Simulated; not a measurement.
## Interface traps by the conductance method, a continuum of levels: the peak against band bending

MOS capacitor on an n-type substrate; psi is the band bending, negative in depletion; only majority carriers are counted. The traps exchange electrons with the conduction band; their admittance lies in parallel with Cd, and that pair in series with Cox and Rs. w = 2 pi f.

Cox = 3.9 eps0/EOT, LD = sqrt(eps0 eps_r Vt/(q Nd)), u = psi/Vt, Cd = (eps0 eps_r/(sqrt(2) LD)) |exp(u) - 1|/sqrt(exp(u) - u - 1); ns = Nd exp(u); tau = 1/(sn vth ns), Cit = q Dit (Dit per eV). With x = w tau: Gp/w = Cit ln(1 + x^2)/(2 x), Cp = Cd + Cit arctan(x)/x. The peak lies at x = 1.9803 with Gp/w = 0.40237 Cit. Dit and sn are taken as constant. The last column is the peak Gm/w reading at that frequency, Z = Rs + 1/(i w Cox) + 1/(Gp + i w Cp); the bridge reads 1/Z = Gm + i w Cm.

Inputs (values chosen for the exercise); band and dielectric values close to those of silicon:

| symbol | value | unit | meaning |
|---|---|---|---|
| T | 300 | K | temperature |
| eps_r | 11.6 |  | relative permittivity |
| Nd | 2.4e16 | cm^-3 | donor density |
| EOT | 3.4 | nm | equivalent oxide thickness |
| sn | 3.6e-16 | cm^2 | capture cross-section for electrons |
| vth | 2.2e7 | cm/s | thermal velocity |
| Dit | 5.1e11 | cm^-2 eV^-1 | interface trap density |
| Rs | 0 | ohm cm^2 | series resistance times area |

Constants: q = 1.602176634e-19 C, kB = 1.380649e-23 J/K, Vt = kB T/q, eps0 = 8.8541878128e-14 F/cm where lengths are in cm. Results are converted to the units shown.

Result of one run:
```
tau (s)    peak frequency (Hz)  Cd (nF/cm^2)  Gm/w there (nF/cm^2)
7.1397e-5               4414.4        94.702                25.364
```

Which band bending psi ps gave this result: -0.052, -0.168, -0.207, -0.246 or -0.323 V?

ps = -0.246 V.

The whole series:
```
ps (V)    tau (s)  peak frequency (Hz)  Cd (nF/cm^2)  Gm/w there (nF/cm^2)
-0.052  3.9321e-8             8.0154e6        223.70                20.530
-0.09   1.7100e-7             1.8431e6        169.01                22.395
-0.129  7.7298e-7             4.0774e5        137.30                23.594
-0.168  3.4941e-6                90201        117.67                24.386
-0.207  1.5795e-5                19954        104.37                24.946
-0.246  7.1397e-5               4414.4        94.702                25.364
-0.284  3.1049e-4               1015.1        87.460                25.685
-0.323  0.0014035               224.56        81.519                25.952
-0.362  0.0063445               49.677        76.645                26.175
```

The peak frequency falls from 8.02e6 to 49.7 Hz, a decade for every 59.5 mV of band bending, since ns falls as exp(psi/Vt). A bridge working from 100 Hz to 1 MHz sees the peak in 6 of these 9 rows, a window of 0.238 eV. The height of Gp/w stays at 32.9 nF/cm^2, while the reading Gm/w rises from 20.5 to 26.2 nF/cm^2.

A small program, about 0.02 s, one thread, Intel Xeon 2.30GHz (shared host): `OMP_NUM_THREADS=1 python calculate.py 2030131 2030132 out.jsonl`
